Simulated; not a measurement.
Sublimation growth of silicon carbide: vapour species, transport through an inert gas, growth rate and heat balance: one step, computed by a small program.

One-dimensional transport from source to seed; both surfaces are in equilibrium with SiC and carbon. Silicon is in excess in the vapour, so the carbon flux sets the growth. Molar volume of SiC 12.47 cm^3/mol; masses 28.09, 68.18 and 52.11 g/mol for Si, Si2C and SiC2.

Question. Transport and growth rate. log10(p_i/Pa) = A_i - B_i/T. D = D0 (T_m/273)^n (1e5/p) at the mean temperature T_m. Flux of species i: J_i = (p_source - p_seed)/(R_d + R_i), R_d = k_B T_m L/D, R_i = 2 sqrt(2 pi m_i k_B T_m)/alpha for the two surfaces. Growth rate = (J_Si2C + 2 J_SiC2) V_m/N_A. Excess silicon = (J_Si + 2 J_Si2C + J_SiC2)/(J_Si2C + 2 J_SiC2) - 1.

Inputs (values chosen for the exercise, of the order of those over SiC in contact with graphite):
```
quantity,value,unit
A(Si),12.81,-
B(Si),27530,K
A(Si2C),14.94,-
B(Si2C),34230,K
A(SiC2),15.1,-
B(SiC2),34060,K
seed temperature T,2520,K
source less seed temperature,18,K
gap L,0.46,cm
inert gas pressure p,1800,Pa
diffusivity at 273 K and 1e5 Pa,0.09,cm^2/s
temperature exponent of D,1.64,-
sticking coefficient alpha,1,-
boule length,3.1,cm
```

Constants: k_B = 1.380649e-23 J/K; u = 1.6605390666e-27 kg; N_A = 6.02214076e+23 1/mol.

Give: D; R_d/R_i for SiC2; fluxes; growth rate; excess silicon per SiC grown; time for the boule at this rate.

Answer.

D = 192.53 cm^2/s

R_d/R_i for SiC2 = 30.274

fluxes (1/(cm^2 s)): Si 1.7556e+17, Si2C 6.5212e+16, SiC2 1.1000e+17

growth rate = 0.21260 mm/h

excess silicon per SiC grown = 0.45853

time for the boule at this rate = 145.81 h

Diffusion through the gas limits the rate. These fluxes carry 0.46 silicon atoms per SiC beyond what growth needs; they must escape or react with the walls, and the source is left rich in carbon.
